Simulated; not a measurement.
Sublimation growth of silicon carbide: vapour species, transport through an inert gas, growth rate and heat balance: one step, computed by a small program.

One-dimensional transport from source to seed; both surfaces are in equilibrium with SiC and carbon. Silicon is in excess in the vapour, so the carbon flux sets the growth. Molar volume of SiC 12.47 cm^3/mol; masses 28.09, 68.18 and 52.11 g/mol for Si, Si2C and SiC2.

Problem. Transport and growth rate. log10(p_i/Pa) = A_i - B_i/T. D = D0 (T_m/273)^n (1e5/p) at the mean temperature T_m. Flux of species i: J_i = (p_source - p_seed)/(R_d + R_i), R_d = k_B T_m L/D, R_i = 2 sqrt(2 pi m_i k_B T_m)/alpha for the two surfaces. Growth rate = (J_Si2C + 2 J_SiC2) V_m/N_A. Excess silicon = (J_Si + 2 J_Si2C + J_SiC2)/(J_Si2C + 2 J_SiC2) - 1.

Inputs (values chosen for the exercise, of the order of those over SiC in contact with graphite):

| quantity | value | unit |
|---|---|---|
| A(Si) | 12.8 | - |
| B(Si) | 27540 | K |
| A(Si2C) | 14.94 | - |
| B(Si2C) | 34220 | K |
| A(SiC2) | 15.11 | - |
| B(SiC2) | 34020 | K |
| seed temperature T | 2470 | K |
| source less seed temperature | 85 | K |
| gap L | 5.4 | cm |
| inert gas pressure p | 16000 | Pa |
| diffusivity at 273 K and 1e5 Pa | 0.084 | cm^2/s |
| temperature exponent of D | 1.74 | - |
| sticking coefficient alpha | 1 | - |
| boule length | 1.1 | cm |

Constants: k_B = 1.380649e-23 J/K; u = 1.6605390666e-27 kg; N_A = 6.02214076e+23 1/mol.

Give: D; R_d/R_i for SiC2; fluxes; growth rate; excess silicon per SiC grown; time for the boule at this rate.

Solution.

D = 24.97 cm^2/s

R_d/R_i for SiC2 = 2731

fluxes (1/(cm^2 s)): Si 8.036e+15, Si2C 3.068e+15, SiC2 5.417e+15

growth rate = 0.01036 mm/h

excess silicon per SiC grown = 0.4091

time for the boule at this rate = 1061 h

Diffusion through the gas limits the rate. These fluxes carry 0.41 silicon atoms per SiC beyond what growth needs; they must escape or react with the walls, and the source is left rich in carbon.
